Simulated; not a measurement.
Changing the time t: diffusion-limited precipitation (Ham) of oxygen in silicon, with curvature and internal gettering. Computed by a small Python program. Command: `OMP_NUM_THREADS=1 python calculate.py 3022381 3022382 out.jsonl oxyprecip sweep`. One thread of a shared host (Intel(R) Xeon(R) Processor @ 2.30GHz), about 0.05 s of CPU time with the checks.

N equal spheres grow from a supersaturated solution; each draws the steady flux of an isolated sphere, and the matrix concentration C falls as they grow.

Inputs (values chosen for the exercise, modelled on interstitial oxygen and iron in Czochralski silicon): oxygen concentration C0 = 1e+18 1/cm^3; solubility prefactor = 8.6e+22 1/cm^3; solubility energy = 1.53 eV; diffusion prefactor = 0.15 cm^2/s; diffusion energy = 2.52 eV; oxygen density in the precipitate C_p = 4.6e+22 1/cm^3; interface energy gamma = 0.43 J/m^2; precipitate density N = 3.6e+10 1/cm^3; starting radius r0 = 3.3 nm; temperature T = 1150 C.

Constants: k_B = 8.617333262e-05 eV/K; k_B = 1.380649e-23 J/K.

Method:
- C* and D are prefactor x exp(-energy/(k_B T)); S = C0/C*; capillary length l = 2 gamma/(C_p k_B T); critical radius r_c = l/ln S (strain ignored).
- Temperatures in kelvin are T(C) + 273.15.
- dr/dt = D (C - C* exp(l/r))/(C_p r), C = C0 - (4 pi/3) N C_p (r^3 - r0^3), integrated adaptively (tolerance 1e-10); oxygen precipitated = C0 - C, its share of the excess = (C0 - C)/(C0 - C*).

One run for each value:
```
time t (h)  radius r (nm)  oxygen precipitated (1/cm^3)  share of the excess precipitated
0.1                13.623                    1.7288e+16                           0.02574
0.3                22.904                    8.3100e+16                           0.12372
1                  37.172                    3.5604e+17                           0.53010
3                  45.166                    6.3888e+17                           0.95120
10                 45.768                    6.6475e+17                           0.98973
30                 45.768                    6.6475e+17                           0.98973
100                45.768                    6.6475e+17                           0.98973
300                45.768                    6.6475e+17                           0.98973
1000               45.768                    6.6475e+17                           0.98973
```

What does the table show, and why?

Over the rows, radius r (nm) rises from 13.6 to 45.8, flat over part of the range; oxygen precipitated (1/cm^3) rises from 1.73e16 to 6.65e17, flat over part of the range; share of the excess precipitated rises from 0.0257 to 0.990, flat over part of the range. At the low end the exponent of radius r is 0.47, close to 0.50: diffusion-limited growth of an isolated sphere. At the high end the exponent of radius r is 0.00, close to 0: the supply is exhausted. At the high end the exponent of oxygen precipitated is 0.00, close to 0: the supply is exhausted.
